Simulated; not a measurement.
Inside a calculation. Model: X-ray photoelectron analysis of a thin oxide on a semiconductor: attenuation lengths, thickness, angle series and band offsets. Computed by a small Python program that keeps every step. Command: `OMP_NUM_THREADS=1 python calculate.py 3110724 3110725 out.jsonl xps walk`. One thread of a shared host (Intel(R) Xeon(R) Processor @ 2.30GHz), about 0.01 s of CPU time with the checks. Intermediate numbers are printed to about 5 digits and carried at full precision; extremes and crossings named in words are read from the listed rows.

The same element is seen in the oxide and in the substrate, at nearly the same kinetic energy; films are flat and uniform, and the work function is ignored.

Inputs (values chosen for the exercise, modelled on SiO2 on silicon): photon energy = 1253.6 eV; binding energy of the core level = 99.4 eV; oxide density = 2.23 g/cm^3; oxide formula mass = 60.08 g/mol; valence electrons per oxide formula = 16; oxide gap = 8.87 eV; substrate density = 2.33 g/cm^3; substrate formula mass = 28.09 g/mol; valence electrons per substrate formula = 4; substrate gap = 1.12 eV; oxide thickness d = 3.9 nm; emission angle from the normal = 0 degrees; attenuation length over inelastic mean free path = 0.88; carbon overlayer = 0.051 nm; counts in the two peaks together = 200000; valence band offset used to make the data = 4.56 eV; core level less valence band top, substrate = 98.82 eV; core level less valence band top, thick oxide = 98.57 eV; field in the oxide = 1.5 MV/cm.

## Inelastic mean free paths

TPP-2M: lambda = E/(E_p^2 [b ln(c E) - C/E + D/E^2]) in angstrom, E_p = 28.8 sqrt(N_v rho/M), b = -0.10 + 0.944/sqrt(E_p^2 + E_g^2) + 0.069 rho^0.1, c = 0.191/sqrt(rho), U = N_v rho/M, C = 1.97 - 0.91 U, D = 53.4 - 20.8 U, with E = photon energy less binding energy in eV. Attenuation length L = factor x lambda.

kinetic energy E = 1154.2 eV

Terms:
```
layer      E_p (eV)         b        c  lambda (nm)
oxide        22.194  0.014258  0.12790       3.3471
substrate    16.589  0.031866  0.12513       2.6705
```

L in the oxide = 2.9454 nm

L in the substrate = 2.3500 nm

## Peak ratio

R_0 = (rho_o/M_o) L_o/((rho_s/M_s) L_s); peak ratio R = I_ox/I_sub = R_0 [exp(d/(L_o cos theta)) - 1]; hence d = L_o cos theta ln(1 + R/R_0). A carbon layer weakens both peaks alike, by exp(-d_C/(L_o cos theta)) if its L is taken equal to L_o. This R_0 leaves out intrinsic losses from the substrate peak, so calibrated values can be larger.

R_0 = 0.56085

d/(L_o cos theta) = 1.3241

ratio R = 1.5472

oxide share of the counts = 0.60742

attenuation by carbon = 0.98283

depth 3 L_o cos theta = 8.8363 nm

## Error budget of the thickness

With x = d/(L_o cos theta): d ln d/d ln R = (1 - exp(-x))/x = -d ln d/d ln R_0; counting error of R = 1/sqrt(N f (1 - f)), f the oxide share, which times the sensitivity gives that of d; an angle error adds tan(theta) d theta; d is proportional to L_o at fixed R_0. Assumed errors: 5 % in R_0, 1 degree, 5 % in L_o.

sensitivity to R = 0.55431

counting error of d = 0.25382 %

R_0 = 2.7715 %

angle = 0 %

L_o = 5 %

The attenuation length is the largest of these terms.

## Angle series: uniform film or islands?

Islands: half of the surface carries 2 d and half none, R = R_0 (1/2)(1 - t)/(1/2 + t/2) with t = exp(-2 d/(L_o cos theta)); the apparent thickness is read with the uniform formula.

Against the angle:
```
theta (degrees)  R, uniform  R, islands  apparent d, islands (nm)
0                     1.547     0.48670                    1.8402
20                    1.734     0.49764                    1.7580
35                    2.263     0.51828                    1.5790
45                    3.087     0.53495                    1.3950
55                    5.081     0.54987                    1.1544
65                   12.307     0.55872                    0.8605
75                   92.902     0.56080                    0.5284
```

A uniform film gives d = 3.9 nm at every angle. The island film of the same volume reads 1.84 nm at normal emission and 0.528 nm at 75 degrees; its ratio cannot pass R_0, since the bare half always shows the substrate.

## Band offsets by core levels

Valence band offset = (E_core - E_v)(substrate) - (E_core - E_v)(oxide) + (core level separation at the interface, oxide less substrate). The separation is made here from the given offset; a uniform field F that raises the binding energy towards the surface shifts the oxide peak by e F <z>, <z> = d/(1 - exp(-x)) - d/x, x = d/(L_o cos theta), being the mean distance from the interface. Conduction band offset = oxide gap - substrate gap - valence band offset.

separation without field = 4.31 eV

<z> = 2.3683 nm

separation with field = 4.6652 eV

apparent valence band offset = 4.9152 eV

true conduction band offset = 3.19 eV

apparent conduction band offset = 2.8348 eV

The field biases both offsets by 0.36 eV, in opposite directions.

Checks made by the program: thickness recovered (relative difference below 1e-10).
